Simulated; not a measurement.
Inside a calculation: Schottky barriers and band offsets from neutrality levels. Values are carried at full precision from step to step, so a last printed digit may differ when a step is redone from the rounded ones.

Pinning factor S = 1/(1 + 0.1 (eps - 1)^2); depth of the neutrality level below vacuum PhiN = chi + Eg - EN. Barrier for electrons phi_n = S (WM - PhiN) + (PhiN - chi), for holes phi_p = Eg - phi_n; effective work function PhiN + S (WM - PhiN).

Constants: e^2/(4 pi eps0) = 14.39964547 eV angstrom.

Values chosen for the exercise: Eg1 = 0.35 eV (gap of material 1, near InAs); chi1 = 4.88 eV (its electron affinity); eps1 = 12.61 (its optical dielectric constant); EN1 = 0.5 eV (its neutrality level above the valence top); WM = 4.6 eV (work function of a metal); Eg2 = 3.11 eV (gap of material 2, near TiO2); chi2 = 3.98 eV (its electron affinity); eps2 = 7.68 (its optical dielectric constant); EN2 = 2.25 eV (its neutrality level above the valence top); dl = 4.4 angstrom (width of the interface dipole layer); ei = 1 (its dielectric constant).

## Barrier of a metal contact

Compare with the Schottky-Mott value WM - chi (S = 1) and full pinning (S = 0).

S = 0.0691
PhiN = 4.730 eV
phi_n = -0.159 eV
phi_p = 0.509 eV
phi_n for S = 1 and S = 0 (eV): -0.280  -0.150

The barrier lies 7 % of the way from the pinned to the Schottky-Mott value. A negative barrier means an accumulated, ohmic contact.

## Band offsets of two materials

Offset of the conduction edges, dEc = Ec(2) - Ec(1) = (chi1 - PhiN1) - (chi2 - PhiN2) + S (PhiN1 - PhiN2), PhiN = chi + Eg - EN, S = 1/(1 + 0.1 (eps - 1)^2) of the material with the wider gap; dEv = Ev(1) - Ev(2) = Eg2 - Eg1 - dEc.

Compare with the affinity rule (S = 1) and aligned neutrality levels (S = 0).

PhiN1, PhiN2 (eV): 4.730  4.840

S = 0.1831
dEc = 0.990 eV
dEv = 1.770 eV
dEc for S = 1 and S = 0 (eV): 0.900  1.010

As a gate insulator on material 1, material 2 should offer 1 eV at each edge; it fails at the conduction edge (smaller barrier 0.99 eV, for electrons).

## The density of gap states that S implies

S and PhiN are those of material 1, from the metal contact. In the picture of a dipole layer, S = 1/(1 + 4 pi (e^2/4 pi eps0) D dl/ei) with D states per area and energy. The charge in the gap states is D (WM - PhiN) S electrons missing per area, and the dipole step is (1 - S)(WM - PhiN). 1 angstrom^-2 = 1e16 cm^-2.

D = 1.693e+14 1/(cm^2 eV)
electrons missing from the gap states (negative: in excess) = -1.52e+12 cm^-2
dipole step = -0.121 eV

A surface holds about 1e15 atoms per cm^2, so 0.2 % of an electron per atom makes this step.

## Checks

- Offset for S = 1 against the difference of the affinities (eV): both 0.900.

Run: a small program, `OMP_NUM_THREADS=1 python calculate.py 1851139 1851140 out.jsonl`; Intel(R) Xeon(R) Processor @ 2.30GHz, one thread, shared host; about 0.01 s of CPU time with all checks.
